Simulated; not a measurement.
Inputs raised by 5 %, one at a time: scattering rates of a carrier in a spherical band by Fermi's golden rule. Computed by a small Python program. Command: `OMP_NUM_THREADS=1 python calculate.py 3021340 3021341 out.jsonl scatter sens`. One thread of a shared host (Intel(R) Xeon(R) Processor @ 2.30GHz), about 0.02 s of CPU time with the checks.

For isotropic or elastic processes the rate listed is the momentum relaxation rate; for polar optical scattering the out-scattering rate W and the momentum rate W (1 - (k'/k) <cos>) differ. Transfer to upper valleys is left out, so total rates above their minima (about 0.3 eV in GaAs) are too low.

Inputs (values chosen for the exercise, modelled on AlN): effective mass m = 0.318 m_0; static permittivity eps_s = 8.5; high-frequency permittivity eps_inf = 4.6; density rho = 3260 kg/m^3; sound velocity v_l = 11000 m/s; acoustic deformation potential D_A = 10 eV; optical phonon energy hbar w = 112 meV; piezoelectric coupling K = 0.11; ionised impurity density N_I = 2.2e+17 1/cm^3; temperature T = 250 K; carrier energy E = 8.9 meV; neutral impurity density N_n = 2.3e+17 1/cm^3.

Crystal: polar. Band: parabolic. Impurity formula: Brooks-Herring. Further scattering: neutral impurities.

Constants: k_B = 8.617333262e-05 eV/K; eps_0 = 8.8541878128e-12 F/m; k_B = 1.380649e-23 J/K; e = 1.602176634e-19 C; hbar = 1.054571817e-34 J s; m_0 = 9.1093837015e-31 kg; hbar = 6.582119569e-16 eV s.

Method:
- Phonon occupation N_q = 1/(exp(hbar w/(k_B T)) - 1).
- Debye screening by free carriers of density N_I: L_s = sqrt(eps_s eps_0 k_B T/(e^2 N_I)).
- Parabolic band: E = hbar^2 k^2/(2 m), speed v = hbar k/m, states per spin, volume and energy g(E) = m k/(2 pi^2 hbar^2). Masses are multiplied by m_0 and all formulas are in SI units.
- Acoustic deformation potential (elastic, equipartition, absorption and emission together): 1/tau = 2 pi k_B T D_A^2 g(E)/(hbar rho v_l^2).
- Singly charged impurities, momentum relaxation: 1/tau = N_I e^4 m (1 + 2 alpha E) Phi/(8 pi (eps_s eps_0)^2 hbar^3 k^3), with alpha = 0 for a parabolic band.
- Brooks-Herring: Phi = ln(1 + b) - b/(1 + b), b = 4 k^2 L_s^2.
- Polar optical, unscreened: W = e^2 w (1/eps_inf - 1/eps_s) m (1 + 2 alpha E') ln|(k + k')/(k - k')| / (4 pi eps_0 hbar^2 k), times N_q for absorption (E' = E + hbar w) and N_q + 1 for emission (E' = E - hbar w > 0), with alpha = 0 for a parabolic band; mean cosine of the angle <cos> = (k^2 + k'^2)/(2 k k') - 1/ln|(k + k')/(k - k')|.
- Momentum rate of a polar process: W (1 - (k'/k) <cos>).
- Piezoelectric (elastic, unscreened, momentum relaxation): 1/tau = e^2 K^2 k_B T m (1 + 2 alpha E)/(2 pi eps_s eps_0 hbar^3 k), with alpha = 0 for a parabolic band.
- Neutral impurities (Erginsoy): 1/tau = 20 N_n a_B hbar/m, a_B = 4 pi eps_s eps_0 hbar^2/(m e^2).
- Rates add: 1/tau_m is the sum, and the mean free path is v tau_m.

Runs; columns: (1) input moved; (2) from; (3) to; (4) acoustic rate (1/s); (5) ionised-impurity rate (1/s); (6) momentum relaxation time tau_m (fs); (7) mean free path (nm):
```
(1)                                          (2)       (3)         (4)         (5)     (6)     (7)
base run                                       -         -  4.8131e+11  2.1788e+13  36.935  3.6648
effective mass m (m_0)                     0.318    0.3339  5.1786e+11  2.1779e+13  37.118  3.5941
sound velocity v_l (m/s)                   11000     11550  4.3656e+11  2.1788e+13  36.996  3.6708
acoustic deformation potential D_A (eV)       10      10.5  5.3065e+11  2.1788e+13  36.868  3.6581
optical phonon energy hbar w (meV)           112     117.6  4.8131e+11  2.1788e+13  37.045  3.6756
ionised impurity density N_I (1/cm^3)    2.2e+17  2.31e+17  4.8131e+11  2.2327e+13  36.214  3.5933
temperature T (K)                            250     262.5  5.0538e+11  2.2316e+13  35.923  3.5643
piezoelectric coupling K                    0.11    0.1155  4.8131e+11  2.1788e+13  36.650  3.6365
```

Exponents ln(y'/y) / ln(x'/x):
```
input                               acoustic rate  ionised-impurity rate  momentum relaxation time tau_m  mean free path
effective mass m                              1.5                 -0.009                           0.101          -0.399
sound velocity v_l                           -2.0                  0.000                           0.034           0.034
acoustic deformation potential D_A            2.0                  0.000                          -0.037          -0.037
optical phonon energy hbar w                  0.0                  0.000                           0.061           0.061
ionised impurity density N_I                  0.0                  0.501                          -0.404          -0.404
temperature T                                 1.0                  0.491                          -0.569          -0.569
piezoelectric coupling K                      0.0                  0.000                          -0.159          -0.159
```

Among the inputs moved here: acoustic rate answers most in size to sound velocity v_l (exponent -2.000), and about equally to acoustic deformation potential D_A (+2.000); its exponent is below 0.0005 for optical phonon energy hbar w, ionised impurity density N_I, piezoelectric coupling K. Its exponent +1.500 in effective mass m: g(E) scales as m^(3/2). Its exponent -2.000 in sound velocity v_l: the elastic constant rho v_l^2 stands in the denominator. Ionised-impurity rate answers most in size to ionised impurity density N_I (exponent +0.501), and about equally to temperature T (+0.491); its exponent is below 0.0005 for sound velocity v_l, acoustic deformation potential D_A, optical phonon energy hbar w, piezoelectric coupling K. momentum relaxation time tau_m answers most in size to temperature T (exponent -0.569), next to ionised impurity density N_I (-0.404). Mean free path answers most in size to temperature T (exponent -0.569), next to ionised impurity density N_I (-0.404).

Caution (all rows): k times the effective Bohr radius is below 1, so the Born approximation behind the Brooks-Herring rate is rough. Caution (all rows): hbar/tau is more than half the carrier energy, so the golden rule and a sharp energy lose their meaning. Caution (all rows): Erginsoy's formula holds for k a_B below about 0.5 and for dopants that stay neutral, which means low temperature; elsewhere it is only a rough constant rate.
